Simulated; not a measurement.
Crystal pulling from the melt: segregation, interface stability, heat balance and point-defect regime. Changing the pull rate V. Computed by a small Python program. Command: `OMP_NUM_THREADS=1 python calculate.py 3006403 3006404 out.jsonl pull sweep`. One thread of a shared host (Intel(R) Xeon(R) Processor @ 2.30GHz), about 0.02 s of CPU time with the checks.

A dilute solute; steady pulling with a flat interface unless it is found unstable.

Inputs (values chosen for the exercise, modelled on aluminium in silicon): equilibrium coefficient k0 = 0.0021; initial melt concentration C0 = 1.9e+18 1/cm^3; diffusivity in the melt D = 0.00019 cm^2/s; kinematic viscosity nu = 0.0035 cm^2/s; crystal rotation = 30 rpm; gradient in the melt G_L = 11 K/cm; solid conductivity k_S = 22.8 W/(m K); melt conductivity k_L = 57.5 W/(m K); latent heat per volume L = 4150 J/cm^3; melting point T_m = 1685 K; interface energy gamma = 0.39 J/m^2; frozen fraction g = 0.17; critical ratio xi_c = 0.12 mm^2/(min K).

Loss from the melt surface: none.

Constants: k_B = 1.380649e-23 J/K.

Method:
- delta = 1.61 D^(1/3) nu^(1/6) omega^(-1/2), omega = 2 pi rpm/60; k_eff = k0/[k0 + (1 - k0) exp(-V delta/D)] (Burton, Prim and Slichter); the melt at the interface is enriched by k_eff/k0.
- Axial profile: C_s = k_eff C0 (1 - g)^(k_eff - 1); bulk melt C_L = C_s/k_eff. Usable fraction: the g at which C_s has changed by 30 % from its first value (0.99 at most).
- k_S G_S = k_L G_L + L V; the largest rate for this G_S, with G_L = 0, is k_S G_S/L. Voronkov: the crystal grows vacancy-rich if V/G_S > xi_c and interstitial-rich if below; at fixed G_L the neutral rate solves V = xi_c G_S(V).
- Liquidus slope per concentration (van 't Hoff): |m| = k_B T_m^2 (1 - k0)/L. Solute gradient at the interface: G_C = (V/D) C_s (1 - k0)/k0. Constitutional supercooling sets in when |m| G_C > G_L. Critical C_s from the equality.
- Mullins-Sekerka for a thick solute layer: a ripple of wave number w grows if S(w) = -Gam w^2 - G* + |m| G_C (w* - V/D)/(w* - (1 - k0) V/D) > 0, Gam = gamma T_m/L, G* = (k_S G_S + k_L G_L)/(k_S + k_L), w* = V/(2D) + sqrt((V/(2D))^2 + w^2).
- The critical C_s is that at which the maximum of S over w is zero.

One run for each value; columns: (1) pull rate V (mm/min); (2) k_eff; (3) V/G_S (mm^2/(min K)); (4) critical C_s (1/cm^3); (5) critical C_s, Mullins-Sekerka (1/cm^3); (6) gradient in the solid G_S (K/cm):
```
(1)         (2)      (3)         (4)         (5)     (6)
0.10  0.0021377  0.03249  2.7997e+18  4.2299e+18   30.77
0.15  0.0021569  0.04645  1.8665e+18  2.8933e+18   32.29
0.23  0.0021878  0.06625  1.2173e+18  1.9635e+18   34.72
0.36  0.0022391  0.09311  7.7769e+17  1.3339e+18   38.66
0.55  0.0023161  0.12380  5.0903e+17  9.4906e+17   44.43
0.84  0.0024389  0.15782  3.3329e+17  6.9735e+17   53.22
1.30  0.0026470  0.19351  2.1536e+17  5.2844e+17   67.18
2.00  0.0029982  0.22621  1.3998e+17  4.2051e+17   88.41
3.00  0.0035820  0.25263  9.3323e+16  3.5372e+17  118.75
```

Over the rows, k_eff rises from 0.00214 to 0.00358 (exponent d ln y / d ln x 0.022 between the first rows and 0.44 between the last); V/G_S (mm^2/(min K)) rises from 0.0325 to 0.253 (exponent d ln y / d ln x 0.88 between the first rows and 0.27 between the last); critical C_s (1/cm^3) falls from 2.80e18 to 9.33e16 (exponent d ln y / d ln x about -1.00 throughout). The exponent of critical C_s stays at -1: G_C is proportional to V. V/G_S grows more slowly than V because latent heat steepens G_S; its ceiling is k_S/L = 0.330 mm^2/(min K). It passes xi_c between 0.360 and 0.550 mm/min.

Caution (all rows): the onset wavelength exceeds the stirred boundary layer, so flow cuts off the solute field assumed in this theory.

Extremes, crossings and ranges named in words are read from the listed rows.
